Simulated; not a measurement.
Inside a calculation. Model: X-ray photoelectron analysis of a thin oxide on a semiconductor: attenuation lengths, thickness, angle series and band offsets. Computed by a small Python program that keeps every step. Command: `OMP_NUM_THREADS=1 python calculate.py 3112071 3112072 out.jsonl xps walk`. One thread of a shared host (Intel(R) Xeon(R) Processor @ 2.30GHz), about 0.01 s of CPU time with the checks. Intermediate numbers are printed to about 5 digits and carried at full precision; extremes and crossings named in words are read from the listed rows.

The same element is seen in the oxide and in the substrate, at nearly the same kinetic energy; films are flat and uniform, and the work function is ignored.

Inputs (values chosen for the exercise, modelled on SiO2 on silicon): photon energy = 1253.6 eV; binding energy of the core level = 99.4 eV; oxide density = 2.25 g/cm^3; oxide formula mass = 60.08 g/mol; valence electrons per oxide formula = 16; oxide gap = 8.73 eV; substrate density = 2.33 g/cm^3; substrate formula mass = 28.09 g/mol; valence electrons per substrate formula = 4; substrate gap = 1.12 eV; oxide thickness d = 0.61 nm; emission angle from the normal = 45 degrees; attenuation length over inelastic mean free path = 0.89; carbon overlayer = 0.026 nm; counts in the two peaks together = 20000; valence band offset used to make the data = 4.54 eV; core level less valence band top, substrate = 98.87 eV; core level less valence band top, thick oxide = 98.43 eV; field in the oxide = 0.2 MV/cm.

## Inelastic mean free paths

TPP-2M: lambda = E/(E_p^2 [b ln(c E) - C/E + D/E^2]) in angstrom, E_p = 28.8 sqrt(N_v rho/M), b = -0.10 + 0.944/sqrt(E_p^2 + E_g^2) + 0.069 rho^0.1, c = 0.191/sqrt(rho), U = N_v rho/M, C = 1.97 - 0.91 U, D = 53.4 - 20.8 U, with E = photon energy less binding energy in eV. Attenuation length L = factor x lambda.

kinetic energy E = 1154.2 eV

Terms:
```
layer      E_p (eV)         b        c  lambda (nm)
oxide        22.294  0.014257  0.12733       3.3203
substrate    16.589  0.031866  0.12513       2.6705
```

L in the oxide = 2.9551 nm

L in the substrate = 2.3767 nm

## Peak ratio

R_0 = (rho_o/M_o) L_o/((rho_s/M_s) L_s); peak ratio R = I_ox/I_sub = R_0 [exp(d/(L_o cos theta)) - 1]; hence d = L_o cos theta ln(1 + R/R_0). A carbon layer weakens both peaks alike, by exp(-d_C/(L_o cos theta)) if its L is taken equal to L_o. This R_0 leaves out intrinsic losses from the substrate peak, so calibrated values can be larger.

R_0 = 0.56135

d/(L_o cos theta) = 0.29193

ratio R = 0.19030

oxide share of the counts = 0.15988

attenuation by carbon = 0.98763

depth 3 L_o cos theta = 6.2686 nm

## Error budget of the thickness

With x = d/(L_o cos theta): d ln d/d ln R = (1 - exp(-x))/x = -d ln d/d ln R_0; counting error of R = 1/sqrt(N f (1 - f)), f the oxide share, which times the sensitivity gives that of d; an angle error adds tan(theta) d theta; d is proportional to L_o at fixed R_0. Assumed errors: 5 % in R_0, 1 degree, 5 % in L_o.

sensitivity to R = 0.86726

counting error of d = 1.6733 %

R_0 = 4.3363 %

angle = 1.7453 %

L_o = 5 %

The attenuation length is the largest of these terms.

## Angle series: uniform film or islands?

Islands: half of the surface carries 2 d and half none, R = R_0 (1/2)(1 - t)/(1/2 + t/2) with t = exp(-2 d/(L_o cos theta)); the apparent thickness is read with the uniform formula.

Against the angle:
```
theta (degrees)  R, uniform  R, islands  apparent d, islands (nm)
0                   0.12870     0.11426                   0.54748
20                  0.13791     0.12137                   0.54353
35                  0.16088     0.13854                   0.53394
45                  0.19030     0.15937                   0.52220
55                  0.24316     0.19373                   0.50252
65                  0.35352     0.25428                   0.46660
75                  0.68492     0.37199                   0.38886
```

A uniform film gives d = 0.61 nm at every angle. The island film of the same volume reads 0.547 nm at normal emission and 0.389 nm at 75 degrees; its ratio cannot pass R_0, since the bare half always shows the substrate.

## Band offsets by core levels

Valence band offset = (E_core - E_v)(substrate) - (E_core - E_v)(oxide) + (core level separation at the interface, oxide less substrate). The separation is made here from the given offset; a uniform field F that raises the binding energy towards the surface shifts the oxide peak by e F <z>, <z> = d/(1 - exp(-x)) - d/x, x = d/(L_o cos theta), being the mean distance from the interface. Conduction band offset = oxide gap - substrate gap - valence band offset.

separation without field = 4.1 eV

<z> = 0.31982 nm

separation with field = 4.1064 eV

apparent valence band offset = 4.5464 eV

true conduction band offset = 3.07 eV

apparent conduction band offset = 3.0636 eV

The field biases both offsets by 0.0064 eV, in opposite directions.

Checks made by the program: thickness recovered (relative difference below 1e-10).
